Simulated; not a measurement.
# Worked calculation: p-channel MOS with a buried SiGe layer: buried and surface channels

Numbers from a small program (`OMP_NUM_THREADS=1 python calculate.py 2042047 2042048 out.jsonl`; about 0.02 s on one thread of a shared Intel Xeon 2.30GHz). Printed values are rounded.

Gate, insulator, undoped silicon cap (tc), undoped SiGe layer (tw), n-type body with full ionisation. One permittivity for all semiconductor layers. u is the upward band bending at the top of the SiGe layer, where the buried holes p2 sit as a sheet; the surface holes p1 sit at the insulator. Each sheet is one two-dimensional band: p = D Vt ln(1 + exp(eta)), D = m m0 q/(pi hbar^2). E0 = Eg - Vt ln(Nc/Nd) is the height of the Fermi level above the valence edge in the neutral body. Cox = eps0 eox/tox.

Parameters, values chosen for the exercise; band and dielectric values close to those of silicon: temperature T = 350 K; band gap Eg = 1.1 eV; relative permittivity eps_r = 11.8; conduction-band density of states at T Nc = 3.55e19 cm^-3; relative permittivity of the gate insulator (close to silicon dioxide) eox = 3.9; insulator thickness tox = 5.4 nm; donor density of the body below the channel Nd = 3.6e17 cm^-3; flat-band voltage Vfb = 0.02 V; germanium fraction of the buried layer x = 0.31; valence-band offset per unit of x kv = 0.78 eV; silicon cap thickness tc = 5.7 nm; thickness of the SiGe layer tw = 10.3 nm; density-of-states mass of holes at the surface m1 = 0.55 m0; density-of-states mass of holes in the SiGe m2 = 0.21 m0; hole mobility at the surface u1 = 60 cm^2/(V s); hole mobility in the SiGe u2 = 260 cm^2/(V s); quantisation energy, taken equal in both channels Eq = 0.05 eV; gate voltage Vg = -1.68 V.

Constants: q = 1.602176634e-19 C, kB = 1.380649e-23 J/K, hbar = 1.054571817e-34 J s, m0 = 9.1093837015e-31 kg, Vt = kB T/q, eps0 = 8.8541878128e-14 F/cm where lengths are in cm. Results are converted to the units shown.

Range of the model: Fixed quantisation energies and sheet charges are rough: real levels rise with the field, and thin caps let the two channels merge.

## Starting value

u = 0.72 V.

u at the start = 0.72 V

## Iteration 1: new u

Depletion below the SiGe: u - Vt = q Nd W^2/(2 eps0 eps_r) + q Nd W tw/(eps0 eps_r); N_dep = Nd W; eta2 = (u + kv x - Eq - E0)/Vt; us = u + q (N_dep + p2) tc/(eps0 eps_r); eta1 = (us - Eq - E0)/Vt; Vg = Vfb - us - q (N_dep + p1 + p2)/Cox. Newton step u(new) = u - (Vg(u) - Vg)/s, s = dVg/du by central differences over 1e-6 V.

W = 40.74175 nm
N_dep = 1.466703e12 cm^-2
p2 = 4.653410e11 cm^-2
us = 0.8888774 V
p1 = 1.177421e11 cm^-2
Vg(u) = -1.382447 V
s = -8.490719
u after iteration 1 = 0.7550445 V

## Iteration 2: new u

As before.

W = 41.97064 nm
N_dep = 1.510943e12 cm^-2
p2 = 1.267550e12 cm^-2
us = 0.9979089 V
p1 = 3.413877e12 cm^-2
Vg(u) = -2.529394 V
s = -102.8982
u after iteration 2 = 0.7467898 V

## Course of the iteration

Stop when the step is below 1e-10 V, or after 40 iterations.

Course of the iteration:
```
iteration  u before the step (V)   step (V)
1                           0.72     0.0350
2                      0.7550445   -8.25e-3
3                      0.7467898   -5.16e-3
4                      0.7416311   -1.60e-3
5                      0.7400274   -1.15e-4
6                      0.7399124   -5.30e-7
7                      0.7399119  -1.11e-11
```

Converged in 7 iterations.

## Hole sheets and mean mobility

converged u = 0.7399119 V

Depletion below the SiGe: u - Vt = q Nd W^2/(2 eps0 eps_r) + q Nd W tw/(eps0 eps_r); N_dep = Nd W; eta2 = (u + kv x - Eq - E0)/Vt; us = u + q (N_dep + p2) tc/(eps0 eps_r); eta1 = (us - Eq - E0)/Vt; Vg = Vfb - us - q (N_dep + p1 + p2)/Cox. Share p2/(p1 + p2); mean mobility (u1 p1 + u2 p2)/(p1 + p2); field in the cap q (N_dep + p2)/(eps0 eps_r).

p2 = 8.370189e11 cm^-2
p1 = 6.904524e11 cm^-2
share in the SiGe = 54.79769 %
mean mobility = 169.5954 cm^2/(V s)
field in the cap = 0.3571468 MV/cm
drop across the cap = 0.2035737 V

The drop across the cap is 0.842 of the offset kv x = 0.242 eV, so the surface is the shallower well for holes.
